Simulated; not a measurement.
What moves the results: k.p theory built from an empirical-pseudopotential calculation at Gamma. A value that a table varies takes the place of the one given here.

Empirical pseudopotential on the fcc lattice, atoms at +/- tau, tau = a (1,1,1)/8, no spin-orbit coupling. H(G,G') = c (2 pi/a)^2 |k + G|^2 delta + VS(q) cos(q.tau) + i VA(q) sin(q.tau), q = G - G', c = hbar^2/2m0; k and G in units of 2 pi/a; VS at |q|^2 = 3, 8, 11 and VA at 3, 4, 11, in rydberg, zero elsewhere. The basis is fixed: all 113 G with |G|^2 up to Gcut. Energies are counted from the fourth level at Gamma.

k.p in the lowest n states at Gamma: H_nm = (E_n + c k^2) delta + 2 c k.<n|G|m>, k in 1/angstrom; with all states of the basis it is exact.

Empirical pseudopotential on the fcc lattice, atoms at +/- tau, tau = a (1,1,1)/8, no spin-orbit coupling. H(G,G') = c (2 pi/a)^2 |k + G|^2 delta + VS(q) cos(q.tau) + i VA(q) sin(q.tau), q = G - G', c = hbar^2/2m0; k and G in units of 2 pi/a; VS at |q|^2 = 3, 8, 11 and VA at 3, 4, 11, in rydberg, zero elsewhere. The basis holds all G with |G|^2 up to a cut-off. Energies are counted from the fourth level at Gamma.

For a multiplet A of d_A states, W(B) = (4 c/(3 d_A)) sum over n in A, m in B and i = x, y, z of |<n|G_i|m>|^2 (G in 1/angstrom, <n|G_i|m> = sum_G c_n(G)* G_i c_m(G)); the mean inverse mass of A is 1 + sum_B W(B)/(E_A - E_B). Multiplets with W = 0 are left out.

Valence parameters: D(u) = c + 4 c^2 sum_m <n|u.G|m><m|u.G|n'>/(0 - E_m) on the valence triplet, in units of c, has eigenvalues L, M, M along [100] and (L + 2M + 2N)/3, (L + 2M - N)/3 twice along [111]; g1 = -(L + 2M)/3, g2 = -(L - M)/6, g3 = -N/6.

Constants: hbar^2/2m0 = 3.80998211 eV angstrom^2; Ry = 13.60569312 eV.

Inputs chosen for the exercise (near those of GaAs; not measured data):
```
symbol  value                   unit        meaning
a       5.629                   angstrom    lattice constant
VS      (-0.224, 0.011, 0.061)  Ry          symmetric form factors
VA      (0.068, 0.052, 0.01)    Ry          antisymmetric form factors
Gcut    20                      (2 pi/a)^2  largest |G|^2 of the fixed basis
VS3     -0.224                  Ry
VS8     0.011                   Ry
VS11    0.061                   Ry
VA3     0.068                   Ry
VA4     0.052                   Ry
VA11    0.01                    Ry
```

## How many bands a k.p model needs: band 5 from Gamma to X

Band 5 (counted from below) at k = f (1, 0, 0) 2 pi/a; n ends on whole multiplets.

Energies (eV):
```
f      n = 8  n = 15  n = 27  n = 113 (exact)
0.000  1.492   1.492   1.492            1.492
0.125  2.209   2.172   2.171            2.171
0.250  3.510   3.205   3.200            3.199
0.375  5.020   2.927   2.907            2.902
0.500  5.656   2.424   2.387            2.378
0.625  6.379   2.042   1.983            1.970
0.750  7.262   1.807   1.717            1.699
0.875  8.305   1.722   1.593            1.569
1.000  9.507   1.736   1.584            1.542
```

What does this show?

With n = 8 the band stays within 0.05 eV of the exact one up to f = 0.125 (error at X: +7.965 eV). With n = 15 the band stays within 0.05 eV of the exact one up to f = 0.500 (error at X: +0.194 eV). With n = 27 the band stays within 0.05 eV of the exact one over the whole line (error at X: +0.042 eV). A smaller basis can only raise a level. The exact band has its minimum on these points at f = 0.000; n = 8 puts it at f = 0.000.

## Convergence with the plane-wave basis

E_s is the lowest empty singlet, Ep its W to the valence triplet, m its mass.

Results:
```
cut-off  plane waves  E_s (eV)  Ep (eV)  m (m0)    g1    g2    g3
8                 27     1.437    18.08  0.0738  5.83  1.74  2.50
11                51     1.455    18.40  0.0735  5.82  1.84  2.46
12                59     1.489    18.38  0.0752  5.80  1.76  2.43
16                65     1.489    18.40  0.0751  5.81  1.76  2.43
19                89     1.488    18.40  0.0751  5.81  1.76  2.43
20               113     1.492    18.39  0.0753  5.80  1.75  2.43
24               137     1.493    18.39  0.0753  5.80  1.75  2.43
```

What can be read from the table?

Against the last row, E_s errs most, by -0.057 eV, at cut-off 8, and by -0.001 eV in the last row but one. Ep varies by 1.8 % over the table and m by 2.4 %: the mass, near E_s/Ep, inherits the errors of both. Local form factors fix the converged values only roughly. The gap is a difference of two levels, so it need not converge steadily, and here it does not.

## What each form factor does (empirical-pseudopotential levels)

Lowest empty singlet and triplet at Gamma and the valence width there (fixed basis); lowest empty level at X = (1,0,0) and L = (1/2,1/2,1/2) from the valence top, these levels and that top with all |k + G|^2 up to 21. Singlet and triplet count orbital degeneracy. VS3 is VS at |q|^2 = 3, and so on. The row for a keeps the form factors fixed, so it is no model of a real expansion, which changes them too. Each row changes one parameter from the base and keeps the others.

Results:
```
case                singlet (eV)  triplet (eV)  X (eV)  L (eV)  width (eV)
base                       1.492         4.371   1.530   1.648      12.284
a = 5.685 angstrom         1.534         4.395   1.666   1.732      12.018
VS3 = -0.214 Ry            1.498         4.239   1.268   1.542      12.298
VS8 = 0.021 Ry             1.938         4.293   1.570   1.858      12.145
VS11 = 0.071 Ry            1.982         4.539   1.771   1.967      12.080
VA3 = 0.078 Ry             1.579         4.487   1.734   1.735      12.312
VA4 = 0.062 Ry             1.487         4.557   1.510   1.811      12.312
VA11 = 0.02 Ry             1.255         4.351   1.408   1.559      12.364
```

What can be read from the table?

The largest shifts from the base row, up to three for each result and ties (the steps differ in size, so this ranks the rows, not the parameters). singlet (eV): VS11 +0.489, VS8 +0.446, VA11 -0.238. triplet (eV): VA4 +0.186, VS11 +0.167, VS3 -0.132. X (eV): VS3 -0.262, VS11 +0.241, VA3 +0.205. L (eV): VS11 +0.319, VS8 +0.210, VA4 +0.163. width (eV): a -0.266, VS11 -0.204, VS8 -0.139.

A small program; command `OMP_NUM_THREADS=1 python calculate.py 1080326 1080327 out.jsonl`; about 0.6 s on one thread of a shared Intel(R) Xeon(R) Processor @ 2.30GHz.
